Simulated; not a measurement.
Dopants and charged point defects at anneal temperature: Fermi-level effect, clustering and pairing. From diffusion length back to anneal time t. Computed by a small Python program. Command: `OMP_NUM_THREADS=1 python calculate.py 3016332 3016333 out.jsonl pairing inv`. One thread of a shared host (Intel(R) Xeon(R) Processor @ 2.30GHz), about 0.04 s of CPU time with the checks.

Boltzmann statistics and full ionisation of active dopants. Energies are counted from the valence band; the defect (a vacancy or self-interstitial) has five charge states, with all degeneracy factors one.

Inputs (values chosen for the exercise, with bands modelled on 4H-SiC): gap at 0 K E_g0 = 3.31 eV; Varshni alpha = 0.000329 eV/K; Varshni beta = 705 K; electron mass m_e = 0.394 m_0; valleys M_c = 3; hole mass m_h = 2.05 m_0; anneal temperature T = 1360 K; total dopant density N = 2.9e+20 cm^-3; formation enthalpy of the neutral defect H_f = 3.87 eV; formation entropy S_f = 2.1 k_B; site density N_s = 2.8e+22 cm^-3; intrinsic dopant diffusivity D_i = 1.6e-14 cm^2/s; dopant atoms per cluster k = 4; cluster binding energy E_b = 3.1 eV.

Dopant: donor. Second part: clustering of the dopant.

defect levels as fractions of E_g(T): (2+/+), (+/0), (0/-), (-/2-): [0.045, 0.33, 0.69, 0.92]

Constants: m_0 = 9.1093837015e-31 kg; k_B = 1.380649e-23 J/K; h = 6.62607015e-34 J s; k_B = 8.617333262e-05 eV/K.

Method:
- E_g = E_g0 - alpha T^2/(T + beta).
- N_c = 2 M_c (2 pi m_e k_B T/h^2)^(3/2) and N_v = 2 (2 pi m_h k_B T/h^2)^(3/2), masses in units of m_0.
- n_i = sqrt(N_c N_v) exp(-E_g/2 k_B T); E_i = E_g/2 + (k_B T/2) ln(N_v/N_c).
- n = A/2 + sqrt(A^2/4 + n_i^2) for an active density A.
- k ionised dopants and k carriers form one neutral cluster: C = N_s (A/N_s)^k (n/N_b)^k exp(E_b/k_B T), N_b the effective density of states of the majority band, and N = A + k C (60 bisections in ln A between ln N - 90 and ln N).
- chi = n/n_i (for acceptors n_i/p); E_F = E_i + k_B T ln chi; field enhancement h = 1 + A/sqrt(A^2 + 4 n_i^2).
- C_0 = N_s exp(S_f/k_B) exp(-H_f/k_B T). Ratios to the neutral state at E_F = E_i: r_+ = exp((E(+/0) - E_i)/k_B T), r_2+ = r_+ exp((E(2+/+) - E_i)/k_B T), r_- = exp((E_i - E(0/-))/k_B T), r_2- = r_- exp((E_i - E(-/2-))/k_B T); at other E_F state q scales as chi^(-q). The enhancement is sum r_q chi^(-q)/sum r_q. The charge on the defects is left out of neutrality.
- If every charge state of the defect carries the dopant equally well, D = D_i x enhancement x h x (active share A/N, a rough stand-in that overstates the dA/dN which immobile clusters call for), D_i being an input held fixed when T or H_f is moved; diffusion length 2 sqrt(D t).

Task: A run gave the result below. Find the anneal time t, known to lie between 550 and 1400 s.

diffusion length = 1648.212 nm

Result:

Each step takes the trial c = (a f_b - b f_a)/(f_b - f_a), f being the result less the target and a, b, c the logarithms of the listed values; c replaces end b, the old b replaces a if the sign of f changed, and otherwise f_a is halved.

Scan of the range:
```
anneal time t (s)  diffusion length (nm)
550                              1230.43
643                              1330.40
751                              1437.79
877                              1553.73
1030                             1683.82
1200                             1817.47
1400                             1963.09
```

False position (Illinois rule, in the logarithm of the input) inside the bracket:
```
step    end a    end b    trial  diffusion length (nm)
1      877.00  1030.00  985.648                1647.17
2     1030.00   985.65  986.886                1648.20
3     1030.00   986.89  986.913                1648.22
4      986.89   986.91  986.900                1648.21
```

Diffusion length rises at every point of a 13-point scan of the range (every second point is shown), so one value fits; it is bracketed by 877 and 1030. The scan shows a pure power law with exponent 0.5000, so scaling from any one row also gives the answer directly. Answer: anneal time t = 986.9 s.

Caution: so large an enhancement assumes that highly charged defects carry the dopant as well as neutral ones; measured enhancements are far smaller.
